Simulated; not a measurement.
## Interface traps by the conductance method, one level: admittance against frequency

MOS capacitor on an n-type substrate; psi is the band bending, negative in depletion; only majority carriers are counted. The traps exchange electrons with the conduction band; their admittance lies in parallel with Cd, and that pair in series with Cox and Rs. w = 2 pi f.

Cox = 3.9 eps0/EOT, LD = sqrt(eps0 eps_r Vt/(q Nd)), u = psi/Vt, Cd = (eps0 eps_r/(sqrt(2) LD)) |exp(u) - 1|/sqrt(exp(u) - u - 1); ns = Nd exp(u); tau = ft/(sn vth ns), Cit = q Nt ft (1 - ft)/Vt. With x = w tau: Gp/w = Cit x/(1 + x^2), Cp = Cd + Cit/(1 + x^2). Z = Rs + 1/(i w Cox) + 1/(Gp + i w Cp); the bridge reads 1/Z = Gm + i w Cm. Ignoring Rs: Gp/w = w Cox^2 Gm/[Gm^2 + w^2 (Cox - Cm)^2].

Inputs (values chosen for the exercise); band and dielectric values those of a made-up semiconductor:
```
symbol,value,unit,meaning
T,200,K,temperature
eps_r,8.76,,relative permittivity
Nd,1e17,cm^-3,donor density
EOT,18,nm,equivalent oxide thickness
ps,-0.112,V,band bending psi
sn,1.2e-17,cm^2,capture cross-section for electrons
vth,2.3e7,cm/s,thermal velocity
Nt,2.8e10,cm^-2,density of the level
Rs,0.083,ohm cm^2,series resistance times area
ft,0.31,,occupation of the level at this bias
```

Constants: q = 1.602176634e-19 C, kB = 1.380649e-23 J/K, Vt = kB T/q, eps0 = 8.8541878128e-14 F/cm where lengths are in cm. Results are converted to the units shown.

Result of one run:

| x | Gp/w (nF/cm^2) | Cp (nF/cm^2) | Cm (nF/cm^2) | Gm/w (nF/cm^2) | extracted Gp/w (nF/cm^2) |
|---|---|---|---|---|---|
| 0.03468 | 1.929 | 311.2 | 118.7 | 0.2859 | 1.966 |

Which signal frequency f gave this result: 740, 3400, 16000, 1.5e5 or 3.3e5 Hz?

f = 740 Hz.

The whole series:

| f (Hz) | x | Gp/w (nF/cm^2) | Cp (nF/cm^2) | Cm (nF/cm^2) | Gm/w (nF/cm^2) | extracted Gp/w (nF/cm^2) |
|---|---|---|---|---|---|---|
| 740 | 0.03468 | 1.929 | 311.2 | 118.7 | 0.2859 | 1.966 |
| 1600 | 0.07499 | 4.152 | 311.0 | 118.7 | 0.6160 | 4.233 |
| 3400 | 0.1594 | 8.653 | 309.9 | 118.5 | 1.289 | 8.823 |
| 7300 | 0.3422 | 17.05 | 305.5 | 117.9 | 2.588 | 17.41 |
| 16000 | 0.7499 | 26.72 | 291.3 | 115.9 | 4.313 | 27.43 |
| 33000 | 1.547 | 25.39 | 272.1 | 112.7 | 4.547 | 26.65 |
| 71000 | 3.328 | 15.34 | 260.3 | 110.5 | 3.212 | 17.84 |
| 1.5e5 | 7.031 | 7.762 | 256.7 | 109.8 | 2.362 | 12.90 |
| 3.3e5 | 15.47 | 3.585 | 255.9 | 109.6 | 2.726 | 14.81 |
| 7e5 | 32.81 | 1.695 | 255.7 | 109.4 | 4.689 | 25.31 |
| 1.5e6 | 70.31 | 0.7918 | 255.7 | 108.8 | 9.470 | 49.86 |

Gp/w goes from 1.93 through a maximum of 26.7 (at f = 16000 Hz among the rows listed) to 0.792 nF/cm^2; the exact peak is 27.8 nF/cm^2 at 21300 Hz. Cp falls from 311 towards Cd = 256 nF/cm^2 as the traps cease to follow. Among the rows the measured Gm/w is largest at 1.5e6 Hz. In the last row the extracted value is 63.0 times the true one: the loss in Rs grows with frequency and passes for traps.

Numbers from a small program (`OMP_NUM_THREADS=1 python calculate.py 2030053 2030054 out.jsonl`; about 0.01 s on one thread of a shared Intel Xeon 2.30GHz).
